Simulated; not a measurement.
Worked calculation: Ellingham lines: oxide stability, oxygen pressures, gas ratios and reactions at interfaces. Computed by a small Python program that keeps every step. Command: `OMP_NUM_THREADS=1 python calculate.py 3016859 3016860 out.jsonl elling walk`. One thread of a shared host (Intel(R) Xeon(R) Processor @ 2.30GHz), about 0.01 s of CPU time with the checks. Intermediate numbers are printed to about 7 digits and carried at full precision; extremes and crossings named in words are read from the listed rows.

dG = dH - T dS with constant dH and dS, pure solids at unit activity unless said otherwise, pressures in bar. The gas reaction is 2 CO + O2 -> 2 CO2. Melting, changes of phase, lower oxides and carbides, which would bend or add lines, are left out.

Inputs (values chosen for the exercise, modelled on WO2 (oxide 1) and Al2O3 (oxide 2)): dH of oxide 1 = -587.7 kJ/mol O2; dS of oxide 1 = -174 J/(mol K); dH of oxide 2 = -1120 kJ/mol O2; dS of oxide 2 = -203 J/(mol K); dH of the gas reaction = -565 kJ/mol O2; dS of the gas reaction = -174 J/(mol K); metal atoms per O2 in oxide 1, n = 1; activity of metal 1 in an alloy = 0.00054; temperature T = 900 K; gas ratio supplied, reducing over oxidising = 0.77; dH of 2 C + O2 -> 2 CO = -223 kJ/mol O2; dS of 2 C + O2 -> 2 CO = 175 J/(mol K).

Reactions per mole of O2: W + O2 -> oxide 1; 4/3 Al + O2 -> oxide 2. Gas buffer: CO/CO2.

Constants: R = 8.314462618 J/(mol K).

## Free energies and dissociation pressures

dG = dH - T dS; metal and oxide coexist at log10 p(O2) = dG/(R T ln 10).

dG of oxide 1 = -431.1 kJ/mol O2

dG of oxide 2 = -937.3 kJ/mol O2

log10 p(O2) of oxide 1 = -25.01990

log10 p(O2) of oxide 2 = -54.39841

Oxide 2 lies lower, so its metal takes oxygen from the other oxide. Such pressures are far below any vacuum and are set only by buffers.

## Displacement at an interface

Metal 2 + oxide 1 -> metal 1 + oxide 2 has dG_x = dG_2 - dG_1 per mole of O2 moved. With metal 1 dissolved at activity a the reaction gains n R T ln a; it is at equilibrium for log10 a* = -dG_x/(n R T ln 10). The lines cross at T_x = (dH_2 - dH_1)/(dS_2 - dS_1).

dG_x, pure metals = -506.2 kJ/mol O2

dG_x at the activity a = -562.5018 kJ/mol O2

log10 a* = 29.37851

Crossing temperature T_x: none between 300 and 2500 K

Metal 2 reduces oxide 1 at any activity of metal 1 up to 1, since a* is not below 1: an interlayer of oxide 2 grows. Compounds of the two metals and mixed oxides are left out and can change the verdict.

## The gas buffer

log10 p(O2) of the gas = dG_gas/(R T ln 10) - 2 log10(ratio); an oxide is in equilibrium with the ratio log10 r* = (dG_gas - dG_oxide)/(2 R T ln 10).

dG of the gas reaction = -408.4 kJ/mol O2

log10 p(O2) of the gas = -23.47544

log10 r* of oxide 1 = 0.6587240

log10 r* of oxide 2 = 15.34798

The gas oxidises both metals. The window for selective oxidation is 14.69 decades of the ratio wide. Caution: at 1 bar of CO this gas lies below the carbon line and would drop soot, so the ratio cannot be held.

## Temperature at which the supplied gas reduces oxide 1; reduction by carbon

With r* the gas ratio in equilibrium with oxide 1 (a higher ratio reduces it), r* = ratio at T_r = (dH_gas - dH_1)/(dS_gas - dS_1 + 2 R ln ratio), given only if between 300 and 2500 K. Carbon reduces oxide 1 at 1 bar of CO above T_C = (dH_C - dH_1)/(dS_C - dS_1); log10 p(CO) at T = (dG_1 - dG_C)/(2 R T ln 10).

T_r: none between 300 and 2500 K

T_C = 1044.986 K

log10 p(CO) = -1.468345

The CO line falls with T because the reaction makes gas, while oxide lines rise, so they cross. Pumping CO down to 1e-6 bar lowers T_C to 630 K, where kinetics, not equilibrium, decide.

## The diagram

dG = dH - T dS for each reaction; the gas line is dG_gas - 2 R T ln(ratio), that is R T ln p(O2) of the supplied gas; the ratio in equilibrium with an oxide is log10 r* = (dG_gas - dG_oxide)/(2 R T ln 10).

Lines (kJ/mol O2):
```
T (K)  oxide 1   oxide 2  supplied gas  log10 r* 1  log10 r* 2
500     -500.7  -1018.50     -475.8269    1.185703    28.23227
650     -474.6   -988.05     -449.0750    0.912079    21.54235
800     -448.5   -957.60     -422.3230    0.741064    17.36115
950     -422.4   -927.15     -395.5711    0.624054    14.50033
1100    -396.3   -896.70     -368.8192    0.538956    12.41973
1250    -370.2   -866.25     -342.0672    0.474281    10.83848
1400    -344.1   -835.80     -315.3153    0.423465     9.59606
1600    -309.3   -795.20     -279.6461    0.370532     8.30188
```

Oxide 1 is stable in the supplied gas at all these T. Oxide 2 is stable in the supplied gas at all these T. The gap of log10 r* between the oxides goes from 27.0 to 7.9 decades: it is the difference in dG over 2 R T ln 10. Caution: where the gas line lies below dH_C - T dS_C, the line of 2 C + O2 -> 2 CO, as it does in the colder rows at least, a gas at 1 bar of CO would drop soot.

Checks made by the program: the equilibrium ratio against the equilibrium constant of the reduction (relative difference below 1e-10).
